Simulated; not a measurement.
Inside a calculation. Model: p-channel MOS with a buried SiGe layer: buried and surface channels.

A small program, about 0.02 s, one thread, Intel Xeon 2.30GHz (shared host): `OMP_NUM_THREADS=1 python calculate.py 2042009 2042010 out.jsonl` Printed values are rounded.

Gate, insulator, undoped silicon cap (tc), undoped SiGe layer (tw), n-type body with full ionisation. One permittivity for all semiconductor layers. u is the upward band bending at the top of the SiGe layer, where the buried holes p2 sit as a sheet; the surface holes p1 sit at the insulator. Each sheet is one two-dimensional band: p = D Vt ln(1 + exp(eta)), D = m m0 q/(pi hbar^2). E0 = Eg - Vt ln(Nc/Nd) is the height of the Fermi level above the valence edge in the neutral body. Cox = eps0 eox/tox.

Parameters, values chosen for the exercise; band and dielectric values close to those of silicon:
- T = 300 K (temperature)
- Eg = 1.13 eV (band gap)
- eps_r = 11.5 (relative permittivity)
- Nc = 2.8e19 cm^-3 (conduction-band density of states at T)
- eox = 3.9 (relative permittivity of the gate insulator (close to silicon dioxide))
- tox = 1.3 nm (insulator thickness)
- Nd = 5.2e17 cm^-3 (donor density of the body below the channel)
- Vfb = 0.58 V (flat-band voltage)
- x = 0.59 (germanium fraction of the buried layer)
- kv = 0.7 eV (valence-band offset per unit of x)
- tc = 3 nm (silicon cap thickness)
- tw = 5.6 nm (thickness of the SiGe layer)
- m1 = 0.48 m0 (density-of-states mass of holes at the surface)
- m2 = 0.21 m0 (density-of-states mass of holes in the SiGe)
- u1 = 69 cm^2/(V s) (hole mobility at the surface)
- u2 = 250 cm^2/(V s) (hole mobility in the SiGe)
- Eq = 0.06 eV (quantisation energy, taken equal in both channels)
- Vg = -0.9 V (gate voltage)

Constants: q = 1.602176634e-19 C, kB = 1.380649e-23 J/K, hbar = 1.054571817e-34 J s, m0 = 9.1093837015e-31 kg, Vt = kB T/q, eps0 = 8.8541878128e-14 F/cm where lengths are in cm. Results are converted to the units shown.

Range of the model: Fixed quantisation energies and sheet charges are rough: real levels rise with the field, and thin caps let the two channels merge.

## Starting value

u = 0.78 V.

u at the start = 0.78 V

## Iteration 1: new u

Depletion below the SiGe: u - Vt = q Nd W^2/(2 eps0 eps_r) + q Nd W tw/(eps0 eps_r); N_dep = Nd W; eta2 = (u + kv x - Eq - E0)/Vt; us = u + q (N_dep + p2) tc/(eps0 eps_r); eta1 = (us - Eq - E0)/Vt; Vg = Vfb - us - q (N_dep + p1 + p2)/Cox. Newton step u(new) = u - (Vg(u) - Vg)/s, s = dVg/du by central differences over 1e-6 V.

W = 37.69849 nm
N_dep = 1.960322e12 cm^-2
p2 = 9.340237e12 cm^-2
us = 1.313439 V
p1 = 4.541432e13 cm^-2
Vg(u) = -4.154316 V
s = -72.62619
u after iteration 1 = 0.7351909 V

## Iteration 2: new u

As before.

W = 36.41464 nm
N_dep = 1.893561e12 cm^-2
p2 = 5.575107e12 cm^-2
us = 1.087747 V
p1 = 3.673471e12 cm^-2
Vg(u) = -1.179808 V
s = -39.61708
u after iteration 2 = 0.7281281 V

## Course of the iteration

Stop when the step is below 1e-10 V, or after 40 iterations.

Course of the iteration:
```
iteration  u before the step (V)  step (V)
1                           0.78   -0.0448
2                      0.7351909  -7.06e-3
3                      0.7281281  -3.01e-3
4                      0.7251194  -4.39e-4
5                      0.7246805  -7.33e-6
6                      0.7246732  -1.97e-9
7                      0.7246732   < 1e-14
```

Converged in 7 iterations.

## Hole sheets and mean mobility

converged u = 0.7246732 V

Depletion below the SiGe: u - Vt = q Nd W^2/(2 eps0 eps_r) + q Nd W tw/(eps0 eps_r); N_dep = Nd W; eta2 = (u + kv x - Eq - E0)/Vt; us = u + q (N_dep + p2) tc/(eps0 eps_r); eta1 = (us - Eq - E0)/Vt; Vg = Vfb - us - q (N_dep + p1 + p2)/Cox. Share p2/(p1 + p2); mean mobility (u1 p1 + u2 p2)/(p1 + p2); field in the cap q (N_dep + p2)/(eps0 eps_r).

p2 = 4.747861e12 cm^-2
p1 = 7.120060e11 cm^-2
share in the SiGe = 86.95928 %
mean mobility = 226.3963 cm^2/(V s)
field in the cap = 1.042508 MV/cm
drop across the cap = 0.3127525 V

The drop across the cap is 0.757 of the offset kv x = 0.413 eV, so the surface is the shallower well for holes.
